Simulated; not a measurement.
# Gas equilibrium in the Si-H-Cl system over solid silicon: deposition, etching and selectivity, step by step

A worked calculation. Computed by a small Python program that keeps every step. Command: `OMP_NUM_THREADS=1 python calculate.py 3003328 3003329 out.jsonl sicl walk`. One thread of a shared host (Intel(R) Xeon(R) Processor @ 2.30GHz), about 0.2 s of CPU time with the checks. Intermediate numbers are printed to about 5 digits and carried at full precision; extremes and crossings named in words are read from the listed rows.

Ideal gas over pure silicon; species H2, HCl, SiCl4, SiHCl3, SiH2Cl2, SiCl2; Cl2 and SiH4 are negligible. Pressures in bar.

Inputs (values chosen for the exercise, modelled on the Si-H-Cl system):
```
quantity                       value  unit
temperature T                   1060     K
pressure p                         1   bar
source per H2 in the feed y_s  0.032     -
HCl per H2 in the feed y_h         0     -
start: log10 p(HCl)/bar           -3     -
largest number of steps           60     -
```

Silicon source: SiH2Cl2.

dH of formation from Si, H2, Cl2 (kJ/mol): HCl -94.84, SiCl4 -663, SiHCl3 -495.5, SiH2Cl2 -323.6, SiCl2 -170.3

dS of formation (J/(mol K)): HCl 5.88, SiCl4 -124, SiHCl3 -103, SiH2Cl2 -90.1, SiCl2 35.7

Constants: R = 8.314462618 J/(mol K).

## Equilibrium constants

K_i = exp[-(dH_i - T dS_i)/(R T)]. Eliminating Cl2 with HCl, a species SiH_a Cl_c has p = K_i K_HCl^(-c) p(HCl)^c p(H2)^((a - c)/2) =: Q_i p(HCl)^c p(H2)^((a - c)/2).

log10 K_i: HCl 4.981, SiCl4 26.194, SiHCl3 19.037, SiH2Cl2 11.240, SiCl2 10.257

log10 Q_i: SiCl4 6.2714, SiHCl3 4.0950, SiH2Cl2 1.2787, SiCl2 0.2955

## Ratios in the feed

Per H2: Cl = 2 y_s + y_h, H = 2 + 2 y_s + y_h, Si = y_s. Cl/H is conserved; Si/Cl is not.

Cl/H = 0.031008

Si/Cl in the feed = 0.5

## Solving for the gas

Two unknowns: for a trial p(HCl), p(H2) follows from the sum of pressures = p; the residual is r = log10[(sum c p)/(2 p(H2) + sum a p)] - log10(Cl/H), the sums running over all species with c chlorine and a hydrogen atoms, HCl included. Newton steps in log10 p(HCl) with a backward difference of 1e-6; where no p(H2) fits (a dash) the trial is lowered by 0.5 and later steps stay below it, by halving; the larger root for p(H2) is taken; stop at |r| < 1e-10.

Iteration:
```
step  log10 p(HCl)  p(H2) (bar)   residual r
1          -3.0000      0.99896  -1.7561e+00
2          -1.4440            -            -
3          -1.9440      0.93002   5.7434e-01
4          -2.0822      0.97379   5.9306e-02
5          -2.0996      0.97648   5.7106e-04
6          -2.0997      0.97651   5.3577e-08
7          -2.0997      0.97651            0
```

partial pressures (bar): H2 0.97651, HCl 0.0079482, SiCl4 0.0078190, SiHCl3 0.0063993, SiH2Cl2 0.0012000, SiCl2 1.2775e-04

converged (1 yes, 0 no) = 1

The main silicon carrier is SiCl4, with 50 % of the gaseous silicon.

## Deposition or etching

(Si/Cl) in equilibrium = sum of silicon species/(sum c p). Yield = 1 - (Si/Cl)eq/(Si/Cl)feed: positive for deposition, negative for etching. The feed is at the boundary when y_s/(Cl per H2) equals the equilibrium ratio.

Si/Cl in equilibrium = 0.25453

equilibrium yield = 0.49094

share of chlorine as HCl = 0.13013

Up to 49 % of the silicon fed can deposit. Caution: at this temperature surface kinetics limit the rate, and the equilibrium yield only bounds the size of the real one.

## Temperature

The formulas are those given above.

Shares of the gaseous silicon, Si/Cl and yield (1 - (Si/Cl)eq/(Si/Cl)feed):
```
T (K)    SiCl4   SiHCl3   SiH2Cl2    SiCl2    Si/Cl    yield
900    0.53024  0.40469  0.064761  0.00031  0.27926  0.44148
1000   0.51521  0.40965  0.072429  0.00271  0.26691  0.46617
1100   0.49176  0.41168  0.080414  0.01614  0.24402  0.51196
1200   0.44170  0.39915  0.087604  0.07155  0.21115  0.57770
1300   0.33336  0.34195  0.088131  0.23657  0.17569  0.64861
1400   0.17302  0.21936  0.071939  0.53569  0.15031  0.69938
1500   0.05709  0.09787  0.044506  0.80054  0.14109  0.71781
1600   0.01521  0.03655  0.023810  0.92443  0.14202  0.71595
```

Si/Cl in equilibrium is least among these rows at 1500 K (0.1411), where the yield peaks at 0.718. On the cool side the chlorosilanes are stable and hold silicon; on the hot side SiCl2, favoured by entropy, takes it back (0.0 % of the gaseous silicon at 900 K, 92.4 % at 1600 K).

## Source concentration

No added HCl in this table; deposit per H2 = y_s x yield.

At T and p:
```
y_s       Cl/H    Si/Cl    yield  deposit per H2
0.001  0.00100  0.06417  0.87166         0.00087
0.003  0.00299  0.14985  0.70031         0.00210
0.01   0.00990  0.22260  0.55481         0.00555
0.03   0.02913  0.25347  0.49305         0.01479
0.06   0.05660  0.26183  0.47635         0.02858
0.1    0.09091  0.26478  0.47043         0.04704
0.2    0.16667  0.26621  0.46758         0.09352
0.35   0.25926  0.26613  0.46774         0.16371
```

The yield goes from 0.872 to 0.468; its least value is 0.468. The deposit per H2 still rises in the last row.

Checks made by the program: sum of pressures and Cl/H (relative difference below 1e-10).
